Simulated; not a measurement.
# Sublimation growth of silicon carbide: vapour species, transport through an inert gas, growth rate and heat balance, step by step

A worked calculation. Computed by a small Python program that keeps every step. Command: `OMP_NUM_THREADS=1 python calculate.py 3121074 3121075 out.jsonl pvt walk`. One thread of a shared host (Intel(R) Xeon(R) Processor @ 2.30GHz), about 0.01 s of CPU time with the checks. Intermediate numbers are printed to about 5 digits and carried at full precision; extremes and crossings named in words are read from the listed rows.

One-dimensional transport from source to seed; both surfaces are in equilibrium with SiC and carbon. Silicon is in excess in the vapour, so the carbon flux sets the growth. Molar volume of SiC 12.47 cm^3/mol; masses 28.09, 68.18 and 52.11 g/mol for Si, Si2C and SiC2.

Inputs (values chosen for the exercise, of the order of those over SiC in contact with graphite): A(Si) = 12.81; B(Si) = 27530 K; A(Si2C) = 14.93; B(Si2C) = 34220 K; A(SiC2) = 15.05; B(SiC2) = 34050 K; seed temperature T = 2450 K; source less seed temperature = 73 K; gap L = 3.6 cm; inert gas pressure p = 1300 Pa; diffusivity at 273 K and 1e5 Pa = 0.13 cm^2/s; temperature exponent of D = 1.78; sticking coefficient alpha = 1; thermal conductivity of the crystal = 0.15 W/(cm K); heat released per mole of SiC = 581 kJ/mol; boule length = 2 cm.

Constants: k_B = 1.380649e-23 J/K; u = 1.6605390666e-27 kg; N_A = 6.02214076e+23 1/mol.

## Vapour at seed and source

log10(p_i/Pa) = A_i - B_i/T. Si/C = (p_Si + 2 p_Si2C + p_SiC2)/(p_Si2C + 2 p_SiC2); the carbon carried is p_Si2C + 2 p_SiC2.

pressures at the seed (Pa): Si 37.434, Si2C 9.176, SiC2 14.192

pressures at the source (Pa): Si 79.138, Si2C 23.269, SiC2 35.823

Si/C in the vapour at the seed = 1.8631

total at the source = 138.23 Pa

ratio of carbon carried, source over seed = 2.5270

Si is the main species at the seed.

## Transport and growth rate

D = D0 (T_m/273)^n (1e5/p) at the mean temperature T_m. Flux of species i: J_i = (p_source - p_seed)/(R_d + R_i), R_d = k_B T_m L/D, R_i = 2 sqrt(2 pi m_i k_B T_m)/alpha for the two surfaces. Growth rate = (J_Si2C + 2 J_SiC2) V_m/N_A. Excess silicon = (J_Si + 2 J_Si2C + J_SiC2)/(J_Si2C + 2 J_SiC2) - 1.

D = 510.24 cm^2/s

R_d/R_i for SiC2 = 88.645

fluxes (1/(cm^2 s)): Si 1.7077e+17, Si2C 5.7444e+16, SiC2 8.8310e+16

growth rate = 0.17448 mm/h

excess silicon per SiC grown = 0.59770

time for the boule at this rate = 114.62 h

Diffusion through the gas limits the rate. These fluxes carry 0.60 silicon atoms per SiC beyond what growth needs; they must escape or react with the walls, and the source is left rich in carbon.

## Self-heating of the growth face

The heat of growth q = rate x heat/V_m must flow back through the boule and raises its face by q h/k. With the back of the boule held at T, the face sits at T + x where x = q(T + x, dT - x) h/k; other heat flows are left out.

heat of growth at the first rate = 0.22582 W/cm^2

rise of the face x = 2.9352 K

rate with self-heating = 0.17009 mm/h

loss of rate = 2.5154 %

## Pressure as the throttle

The formulas are those given above.

Against the inert gas pressure:
```
p (Pa)  D (cm^2/s)  R_d/R_i for SiC2  rate (mm/h)
10      6.6332e+04        6.8189e-01   9.1236e+00
30      2.2111e+04        2.0457e+00   5.0808e+00
100     6.6332e+03        6.8189e+00   1.9924e+00
300     2.2111e+03        2.0457e+01   7.2808e-01
1000    6.6332e+02        6.8189e+01   2.2604e-01
3000    2.2111e+02        2.0457e+02   7.6107e-02
10000   6.6332e+01        6.8189e+02   2.2913e-02
30000   2.2111e+01        2.0457e+03   7.6454e-03
80000   8.2915e+00        5.4551e+03   2.8679e-03
```

The exponent d ln(rate)/d ln p is -0.53 between the first rows and -1.00 between the last; R_d equals R_i at p = 15 Pa. At 8e4 Pa the rate is 0.013 of that at 1000 Pa, which is why a high pressure can hold growth back during heat-up. Rows with p below a few times 140 Pa, the vapour pressure of the source, are outside the dilute model.

Checks made by the program: small-dT limit of the rate against the derivative of the pressures (relative difference 6e-06).
